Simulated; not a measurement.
Low-temperature mobility of a two-dimensional electron gas with static screening. From tau_t/tau_q, charges back to distance d of the charges from the interface. Computed by a small Python program. Command: `OMP_NUM_THREADS=1 python calculate.py 3030979 3030980 out.jsonl twodeg inv`. One thread of a shared host (Intel(R) Xeon(R) Processor @ 2.30GHz), about 0.02 s of CPU time with the checks.

One subband is filled, the gas is degenerate and scatters at the Fermi circle; one permittivity serves on both sides of the interface. All formulas are in SI units, masses times m_0. Piezoelectric and polar phonons are left out, and n_s is taken as set by a gate, independent of N_i.

Inputs (values chosen for the exercise, modelled on a GaN heterojunction):
```
quantity,value,unit
in-plane mass m,0.196,m_0
mass across the layer m_z,0.194,m_0
permittivity eps,9.68,-
valley degeneracy g_v,1,-
sheet density n_s,1.1e+12,1/cm^2
depletion charge N_d,2e+10,1/cm^2
roughness height Delta,0.8,nm
correlation length Lambda,7.6,nm
remote charge density N_i,2e+11,1/cm^2
```

Wave function: Fang-Howard. Roughness spectrum: exponential.

Constants: m_0 = 9.1093837015e-31 kg; e = 1.602176634e-19 C; eps_0 = 8.8541878128e-12 F/m; hbar = 1.054571817e-34 J s.

Method:
- k_F = sqrt(2 pi n_s/g_v); E_F = hbar^2 k_F^2/(2 m); q_TF = g_v m e^2/(2 pi eps eps_0 hbar^2); Fang-Howard parameter b = [12 m_z e^2 (N_d + 11 n_s/32)/(eps eps_0 hbar^2)]^(1/3), mean depth 3/b; effective field F = e (N_d + n_s/2)/(eps eps_0).
- Form factors with u = q/b: screening G(q) = [1 + 9u/8 + 3u^2/8]/(1 + u)^3, remote charge P(q) = exp(-q d)/(1 + u)^3. Dielectric function eps(q) = 1 + q_TF G(q)/q, with q = 2 k_F sin(theta/2).
- Remote charges: <|U|^2> = N_i [e^2 P(q)/(2 eps eps_0 q)]^2.
- 1/tau_t = (m/(pi hbar^3)) int_0^pi (1 - cos theta) <|U|^2>/eps(q)^2 dtheta; the quantum rate 1/tau_q drops the factor (1 - cos theta); 200 Gauss-Legendre points in s with theta = pi s^2, s from 0 to 1; mu = e tau_t/m.

Question. A run gave the result below. Find the distance d of the charges from the interface, known to lie between 1.6 and 3.1 nm.

tau_t/tau_q, charges = 8.295197

Answer.

Each step takes the trial c = (a f_b - b f_a)/(f_b - f_a), f being the result less the target and a, b, c the logarithms of the listed values; c replaces end b, the old b replaces a if the sign of f changed, and otherwise f_a is halved.

Scan of the range:
```
distance d of the charges from the interface (nm),"tau_t/tau_q, charges"
1.60,6.5026
1.79,6.9795
1.99,7.5091
2.23,8.1820
2.49,8.9569
2.78,9.8769
3.10,10.9594
```

False position (Illinois rule, in the logarithm of the input) inside the bracket:
```
step,end a,end b,trial,"tau_t/tau_q, charges"
1,2.23000,2.49000,2.26622,8.28708
2,2.49000,2.26622,2.26880,8.29462
3,2.49000,2.26880,2.26917,8.29569
4,2.26880,2.26917,2.26900,8.29520
5,2.26917,2.26900,2.26900,8.29520
```

tau_t/tau_q, charges rises at every point of a 13-point scan of the range (every second point is shown), so one value fits; it is bracketed by 2.23 and 2.49. Answer: distance d of the charges from the interface = 2.269 nm.
